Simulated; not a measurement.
What moves the results: six-band k.p model of the valence band of a wurtzite crystal. A value that a table varies takes the place of the one given here.

At k = 0: E1 = D1c + D2c + Te + Le (pure HH); E2, E3 = Le + u +/- sqrt(u^2 + 2 D3c^2), u = (D1c - D2c + Te)/2, D1c = Dcr, D2c = D3c = Dso/3. The weight of LH in state 2 is fL = (E2 - Le)^2/((E2 - Le)^2 + 2 D3c^2). Relative strengths of transitions to the conduction band: for E perpendicular to c (TE) 1/2, fL/2, (1 - fL)/2; for E along c (TM) 0, 1 - fL, fL, with one momentum element for both directions.

Strain of a c-plane layer: exx = eyy = e_par, ezz = -2 (C13/C33) e_par; Le = D1 ezz + D2 (exx + eyy), Te = D3 ezz + D4 (exx + eyy).

Conduction edge: Ec = (top of the unstrained valence band) + Eg + (a1 + D1) ezz + (a2 + D2)(exx + eyy).
Constants: kB = 8.617333262e-05 eV/K.

Inputs chosen for the exercise (near those of AlN; shifted at random, so the results belong to these values and not to a real crystal):
- Dcr = -0.1877 eV (crystal-field splitting)
- Dso = 0.0198 eV (spin-orbit splitting)
- Eg = 6.281 eV (direct gap at Gamma from the top of the unstrained valence band)
- a1 = -3.34 eV (gap potential along c)
- a2 = -11.41 eV (gap potential in the plane)
- D1 = -17.19 eV
- D2 = 7.84 eV
- D3 = 8.97 eV
- D4 = -3.87 eV
- C13 = 112 GPa
- C33 = 357 GPa
- T = 200 K (temperature)
- e_par = -0.0121 (exx = eyy of a c-plane layer)

## Strain and the order of the valence edges

Edges from the unstrained top. Degree of polarisation (TE - TM)/(TE + TM), each state weighted by exp(E/kT) alone (equal densities of states).

Results:

| e_par (%) | E1 (meV) | E2 (meV) | E3 (meV) | fL | lowest transition (eV) | polarisation |
|---|---|---|---|---|---|---|
| -0.80 | -286.3 | -211.2 | -300.5 | 0.011 | 6.4463 | -0.971 |
| -0.60 | -260.1 | -158.5 | -274.1 | 0.007 | 6.4050 | -0.989 |
| -0.40 | -233.9 | -105.7 | -247.8 | 0.004 | 6.3637 | -0.995 |
| -0.20 | -207.7 | -52.9 | -221.5 | 0.003 | 6.3224 | -0.997 |
| 0.00 | -181.5 | 0.0 | -195.2 | 0.002 | 6.2810 | -0.998 |
| 0.20 | -155.4 | 52.9 | -168.9 | 0.002 | 6.2396 | -0.998 |
| 0.40 | -129.2 | 105.8 | -142.7 | 0.001 | 6.1982 | -0.999 |
| 0.60 | -103.0 | 158.7 | -116.5 | 0.001 | 6.1568 | -0.999 |
| 0.80 | -76.8 | 211.6 | -90.3 | 0.001 | 6.1154 | -0.999 |

E1 = E2 requires Dcr + Te = 0, which here falls at e_par = -1.40 %, outside the sweep, so state 2 stays on top. The polarisation goes from -0.97 to -1.00; the lowest transition moves by -207 meV per 1 % on average.

## Crystal field against spin-orbit coupling

No strain; Dcr is varied.

Results:

| Dcr (meV) | Dcr/Dso | E1 (meV) | E2 (meV) | E3 (meV) | E1 - E2 (meV) | E1 - E3 (meV) | fL |
|---|---|---|---|---|---|---|---|
| -52.8 | -2.67 | -46.2 | 1.4 | -60.8 | -47.6 | 14.6 | 0.023 |
| -26.4 | -1.33 | -19.8 | 2.5 | -35.5 | -22.3 | 15.7 | 0.065 |
| -13.2 | -0.67 | -6.6 | 3.7 | -23.5 | -10.3 | 16.9 | 0.136 |
| -6.6 | -0.33 | 0.0 | 4.8 | -18.0 | -4.8 | 18.0 | 0.211 |
| 0.0 | 0.00 | 6.6 | 6.6 | -13.2 | 0.0 | 19.8 | 0.333 |
| 6.6 | 0.33 | 13.2 | 9.3 | -9.3 | 3.9 | 22.5 | 0.500 |
| 13.2 | 0.67 | 19.8 | 13.2 | -6.6 | 6.6 | 26.4 | 0.667 |
| 26.4 | 1.33 | 33.0 | 23.5 | -3.7 | 9.5 | 36.7 | 0.864 |
| 52.8 | 2.67 | 59.4 | 48.0 | -1.8 | 11.4 | 61.2 | 0.964 |

At Dcr = 0 the cubic pattern returns: E1 = E2, E3 lies Dso = 19.8 meV lower and fL = 0.333 (1/3). For large positive Dcr, E1 - E2 tends to 2 Dso/3 = 13.2 meV (last row 11.4) and state 2 turns LH-like; for negative Dcr state 2 rises to the top and turns CH-like (98 % in the first row). In every row the two splittings add up to Dcr + Dso and multiply to (2/3) Dcr Dso.

## What each parameter does

Splittings at k = 0 under the strain, fL and the lowest transition. Each row changes one parameter from the base and keeps the others.

Results:

| case | E1 - E2 (meV) | E1 - E3 (meV) | fL | lowest transition (eV) |
|---|---|---|---|---|
| base | -21.83 | 15.69 | 0.0663 | 6.5297 |
| e_par = -0.00968 | -53.01 | 14.52 | 0.0195 | 6.4807 |
| D1 = -20.628 eV | -21.83 | 15.69 | 0.0663 | 6.5297 |
| D3 = 10.764 eV | -9.55 | 17.03 | 0.1440 | 6.5284 |
| Dso = 0.01584 eV | -22.36 | 12.25 | 0.0489 | 6.5304 |
| a1 = -4.008 eV | -21.83 | 15.69 | 0.0663 | 6.5247 |
| C33 = 428.4 GPa | -32.60 | 15.10 | 0.0399 | 6.5345 |
| a2 = -13.692 eV | -21.83 | 15.69 | 0.0663 | 6.5849 |
| Dcr = -0.22524 eV | -58.11 | 14.42 | 0.0168 | 6.5309 |

The largest shifts from the base row, up to three for each result and ties (the steps differ in size, so this ranks the rows, not the parameters). E1 - E2 (meV): Dcr -36.27, e_par -31.18, D3 +12.28; unchanged at the printed digits by D1, a1 and a2. E1 - E3 (meV): Dso -3.43, D3 +1.34, Dcr -1.27; unchanged at the printed digits by D1, a1 and a2. fL: D3 +0.0778, Dcr -0.0494, e_par -0.0468; unchanged at the printed digits by D1, a1 and a2. lowest transition (eV): a2 +0.0552, e_par -0.0490, a1 -0.0051; unchanged at the printed digits by D1. D1 and D2 shift all valence edges and the conduction edge alike, so they drop out of splittings and transitions.

A small program: `OMP_NUM_THREADS=1 python calculate.py 1081338 1081339 out.jsonl`; about 0.01 s, one thread, shared Intel(R) Xeon(R) Processor @ 2.30GHz.
